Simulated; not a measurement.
Interface traps by the conductance method, one level: admittance against frequency.

MOS capacitor on an n-type substrate; psi is the band bending, negative in depletion; only majority carriers are counted. The traps exchange electrons with the conduction band; their admittance lies in parallel with Cd, and that pair in series with Cox and Rs. w = 2 pi f.

Cox = 3.9 eps0/EOT, LD = sqrt(eps0 eps_r Vt/(q Nd)), u = psi/Vt, Cd = (eps0 eps_r/(sqrt(2) LD)) |exp(u) - 1|/sqrt(exp(u) - u - 1); ns = Nd exp(u); tau = ft/(sn vth ns), Cit = q Nt ft (1 - ft)/Vt. With x = w tau: Gp/w = Cit x/(1 + x^2), Cp = Cd + Cit/(1 + x^2). Z = Rs + 1/(i w Cox) + 1/(Gp + i w Cp); the bridge reads 1/Z = Gm + i w Cm. Ignoring Rs: Gp/w = w Cox^2 Gm/[Gm^2 + w^2 (Cox - Cm)^2].

Inputs (values chosen for the exercise); band and dielectric values close to those of gallium arsenide:

| symbol | value | unit | meaning |
|---|---|---|---|
| T | 350 | K | temperature |
| eps_r | 12.7 |  | relative permittivity |
| Nd | 3.1e16 | cm^-3 | donor density |
| EOT | 3 | nm | equivalent oxide thickness |
| ps | -0.392 | V | band bending psi |
| sn | 2.7e-17 | cm^2 | capture cross-section for electrons |
| vth | 5e7 | cm/s | thermal velocity |
| Nt | 2.9e11 | cm^-2 | density of the level |
| Rs | 0 | ohm cm^2 | series resistance times area |
| ft | 0.29 |  | occupation of the level at this bias |

Constants: q = 1.602176634e-19 C, kB = 1.380649e-23 J/K, Vt = kB T/q, eps0 = 8.8541878128e-14 F/cm where lengths are in cm. Results are converted to the units shown.

Results:
```
f (Hz)	x	Gp/w (nF/cm^2)	Cp (nF/cm^2)	Cm (nF/cm^2)	Gm/w (nF/cm^2)	extracted Gp/w (nF/cm^2)
1.6	0.03073	9.738	404.7	299.5	5.330	9.738
3.6	0.06914	21.83	403.5	299.0	11.96	21.83
8.5	0.1632	50.44	396.8	296.0	27.86	50.44
20	0.3841	106.2	364.3	281.0	60.96	106.2
46	0.8835	157.4	266.0	227.5	102.6	157.4
250	4.801	63.32	101.0	95.58	53.37	63.32
590	11.33	27.78	90.30	84.27	23.87	27.78
1400	26.89	11.78	88.29	82.09	10.16	11.78
3200	61.46	5.160	87.93	81.71	4.453	5.160
```

Estimate the missing row, f = 110 Hz.

Computed row:
```
f (Hz)	x	Gp/w (nF/cm^2)	Cp (nF/cm^2)	Cm (nF/cm^2)	Gm/w (nF/cm^2)	extracted Gp/w (nF/cm^2)
110	2.113	122.7	145.9	138.5	95.76	122.7
```

With this row back in the table: Gp/w goes from 9.74 through a maximum of 157 (at f = 46 Hz among the rows listed) to 5.16 nF/cm^2; the exact peak is 159 nF/cm^2 at 52.1 Hz. Cp falls from 405 towards Cd = 87.8 nF/cm^2 as the traps cease to follow. Among the rows the measured Gm/w is largest at 46 Hz.

Numbers from a small program (`OMP_NUM_THREADS=1 python calculate.py 2030071 2030072 out.jsonl`; about 0.01 s on one thread of a shared Intel Xeon 2.30GHz).
